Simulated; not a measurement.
Finite square well with mass mismatch (envelope functions): sweeps and comparisons. A value that a table varies takes the place of the one given here.

A square well of width L and depth V0, mass mw inside and mb outside, energies from the bottom of the well, c = hbar^2/2m0. k = sqrt(mw E/c), kappa = sqrt(mb (V0 - E)/c). psi and psi'/m are continuous at the walls (BenDaniel-Duke), so level n solves k L + 2 atan[(k/mw)/(kappa/mb)] = n pi.

Non-parabolic bands: mw is replaced by mw (1 + alpha_w E) and mb by mb (1 - alpha_b (V0 - E)), in k, kappa and the matching condition alike.

Constants: hbar^2/2m0 = 3.80998211 eV angstrom^2.

Values chosen for the exercise (near those of a GaAs well in AlAs, Gamma valley only: the X edge of AlAs, about 0.2 eV up, is left out; the results hold for these values, not for the real material):
- V0 = 0.965 eV (barrier height)
- mw = 0.0667 m0 (mass in the well)
- mb = 0.157 m0 (mass in the barrier)
- Ls = (12, 17, 24, 33, 46, 65, 91) angstrom (widths)
- L = 91 angstrom (well width)
- alpha_w = 0.63 1/eV (non-parabolicity in the well)
- alpha_b = 0.52 1/eV (non-parabolicity in the barrier)

## Width of the well

Levels against L, beside the infinite well E1(hard) = c (pi/L)^2/mw; Pb is the probability of level 1 in the barriers; a dash marks an unbound level.

Levels:

| L (angstrom) | bound levels | E1 (eV) | E2 (eV) | E1(hard) (eV) | Pb |
|---|---|---|---|---|---|
| 12 | 1 | 0.4999 | - | 3.9150 | 0.324 |
| 17 | 1 | 0.3733 | - | 1.9507 | 0.208 |
| 24 | 1 | 0.2639 | - | 0.9788 | 0.125 |
| 33 | 2 | 0.1826 | 0.7573 | 0.5177 | 0.073 |
| 46 | 2 | 0.1188 | 0.4936 | 0.2664 | 0.039 |
| 65 | 3 | 0.0726 | 0.2973 | 0.1334 | 0.019 |
| 91 | 4 | 0.0431 | 0.1747 | 0.0681 | 0.009 |

The infinite well overestimates E1 by a factor 7.83 at 12 angstrom and 1.58 at 91 angstrom. The local exponent d ln E1/d ln L goes from -0.84 (first two rows) to -1.55 (last two), towards the -2 of hard walls, as Pb falls from 0.324 to 0.009. E2 - E1 is largest at 33 angstrom of the widths listed. Non-parabolicity, which grows with the level, already counts at a few tenths of an eV, and levels above about 0.5 eV lie beyond a parabolic band.

## Levels of description

The same well five ways. mb = mw: the barrier takes the mass of the well. psi' continuous: kappa holds mb but the condition drops the masses, k L + 2 atan(k/kappa) = n pi. The last column is measured against BenDaniel-Duke.

Levels (eV):

| model | E1 | E2 | E3 | E1 - E1(BDD) (meV) |
|---|---|---|---|---|
| infinite walls | 0.0681 | 0.2723 | 0.6127 | 24.9 |
| mb = mw | 0.0497 | 0.1971 | 0.4360 | 6.5 |
| BenDaniel-Duke | 0.0431 | 0.1747 | 0.3988 | 0.0 |
| psi' continuous | 0.0550 | 0.2169 | 0.4736 | 11.9 |
| non-parabolic | 0.0472 | 0.1754 | 0.3584 | 4.1 |

Hard walls put E1 24.9 meV too high. Ignoring the mass step moves it by +6.5 meV and the wrong matching by +11.9 meV: with mb/mw = 2.35, continuity of psi'/m lets the slope outside be 2.35 times the slope inside, which acts like a softer wall. Non-parabolicity shifts E1 by +4.1 meV, the balance of a heavier mass in the well, which lowers it, and a lighter mass deep in the barrier, which hardens the wall. Among the finite wells the largest departure in E1 is that of the model 'psi' continuous'.

## What each parameter does

Parabolic bands. Pb is the probability of level 1 in the barriers, (A^2/kappa)/(A^2/kappa + L/2 + sin(kL)/(2k)) with A = cos(kL/2). Each row changes one parameter from the base and keeps the others.

Results:

| case | E1 (eV) | bound levels | Pb | V0 - E1 (eV) |
|---|---|---|---|---|
| base | 0.0431 | 4 | 0.0089 | 0.9219 |
| L = 82 angstrom | 0.0509 | 4 | 0.0114 | 0.9141 |
| V0 = 0.82 eV | 0.0417 | 4 | 0.0108 | 0.7783 |
| mw = 0.0734 m0 | 0.0406 | 4 | 0.0079 | 0.9244 |
| mb = 0.1256 m0 | 0.0449 | 4 | 0.0087 | 0.9201 |

The largest shifts from the base row, up to three for each result and ties (the steps differ in size, so this ranks the rows, not the parameters). E1 (eV): L +0.0077, mw -0.0025, mb +0.0018. bound levels: unchanged at the printed digits by L, V0, mw and mb. Pb: L +0.0025, V0 +0.0019, mw -0.0011. V0 - E1 (eV): V0 -0.1436, L -0.0077, mw +0.0025.

A small program; command `OMP_NUM_THREADS=1 python calculate.py 1252393 1252394 out.jsonl`; about 0.01 s on one thread of a shared Intel(R) Xeon(R) Processor @ 2.30GHz.
